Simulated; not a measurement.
Heavy doping: band filling, gap narrowing, band tails and the effective intrinsic density. Raising the compensation. Computed by a small Python program. Command: `OMP_NUM_THREADS=1 python calculate.py 3014786 3014787 out.jsonl gapnarrow sweep`. One thread of a shared host (Intel(R) Xeon(R) Processor @ 2.30GHz), about 0.05 s of CPU time with the checks.

An n-type crystal above its Mott density, with all dopants ionised: n = N_D - N_A, ionised centres N_I = N_D + N_A. Valleys are taken as spherical with mass m_e.

Inputs (values chosen for the exercise, modelled on InP): gap E_g = 1.37 eV; electron mass m_e = 0.0765 m_0; valleys M_c = 1; dielectric constant eps = 12.3; donor density N_D = 2e+19 cm^-3; temperature T = 77 K.

Conduction band: parabolic.

Constants: a_0 = 0.529177210903 angstrom; Ry = 13.605693123 eV; k_B = 8.617333262e-05 eV/K; hbar^2/(2 m_0) = 3.80998212 eV angstrom^2; e = 1.602176634e-19 C; eps_0 = 8.8541878128e-12 F/m; e^2/(4 pi eps_0) = 14.39964548 eV angstrom.

Method:
- n = N_D (1 - ratio); Ry* = Ry m_e/eps^2, a* = a_0 eps/m_e; r_s = (3/(4 pi n))^(1/3)/a*; k_F = (3 pi^2 n/M_c)^(1/3); Mott density (0.26/a*)^3.
- n = M_c (1/(2 pi^2)) (m_e/(hbar^2/2m_0))^(3/2) int sqrt(E) f dE, f = 1/(1 + exp((E - E_F)/k_B T)); trapezoid rule in t = sqrt(E/k_B T), step 0.02 up to 12; E_F by bisection from the band edge.
- At T = 0, E_F = (hbar^2/2m_0) k_F^2/m_e; dn/dE_F uses f (1 - f)/k_B T in place of f.
- Screening: q^2 = (e/(eps eps_0)) dn/dE_F. Exchange lowers the conduction band by (1/pi) k_F e^2/(4 pi eps_0 eps) (T = 0 Hartree-Fock at k_F, taken as a rigid shift). Screening raises the valence band by (q/2) e^2/(4 pi eps_0 eps) (static Coulomb hole). The narrowing is the sum; electron correlation and carrier-ion shifts are left out. Root-mean-square potential of randomly placed ions: V_rms = (e^2/(4 pi eps_0 eps)) sqrt(2 pi N_I/q).

One run for each value; columns: (1) compensation ratio N_A/N_D; (2) E_F above the band edge (meV); (3) V_rms (meV); (4) screening length 1/q (angstrom); (5) gap narrowing (meV):
```
(1)      (2)     (3)     (4)     (5)
0.00  351.10   69.71  28.213  52.040
0.10  327.27   73.76  28.714  50.599
0.20  302.54   77.80  29.284  49.039
0.35  263.40   83.96  30.317  46.415
0.50  221.08   90.46  31.676  43.317
0.65  174.22   97.75  33.623  39.462
0.80  119.81  107.01  36.935  34.148
0.90   75.18  116.59  41.541  28.616
```

What does the table show, and why?

Over the rows, E_F above the band edge (meV) falls from 351 to 75.2; V_rms (meV) rises from 69.7 to 117; screening length 1/q (angstrom) rises from 28.2 to 41.5. Compensation removes screening electrons and adds ions, so V_rms/E_F goes from 0.20 to 1.55.

Caution (all rows): the screening length is well below a*, where static Thomas-Fermi screening overstates the Coulomb hole. Caution (rows 0, 0.100, 0.200, 0.350, 0.500, 0.650): E_F exceeds a tenth of the gap, so the parabolic band overstates it, by tens of per cent once E_F nears E_g; higher valleys may fill as well. Caution (rows 0.900): V_rms exceeds both E_F and k_B T, so band tails reshape the edge.
